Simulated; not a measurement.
Transient enhanced diffusion after implantation: plus-n interstitials, dissolving clusters and loss to the surface: one step, computed by a small program. Command: `OMP_NUM_THREADS=1 python calculate.py 3007266 3007267 out.jsonl ted walk`. One thread of a shared host (Intel(R) Xeon(R) Processor @ 2.30GHz), about 0.01 s of CPU time with the checks.

The implant leaves n Q interstitials in clusters at depth R_p. While clusters last they hold the free interstitials at a supersaturation S = C_I/C_I*; interstitials drain to the surface, and the part f_I of the dopant diffusion that uses interstitials speeds up in proportion to S.

Question. Duration and total effect at this temperature. The clusters last tau = n Q/J. If they dissolve fully at this T, the extra budget is (D/D* - 1) D* tau.

Inputs (values chosen for the exercise, modelled on phosphorus in silicon): implant dose Q = 3.5e+13 1/cm^2; interstitials kept per ion n = 1.2; anneal (peak) temperature T = 825 C.

Anneal: isothermal.

flux J = 7.312662e+11 1/(cm^2 s)

enhancement D/D* = 279.7998

equilibrium diffusivity D* = 6.031009e-17 cm^2/s

Give: duration tau; extra budget if complete.

Answer.

duration tau = 57.435 s

extra budget if complete = 9.6573e-13 cm^2
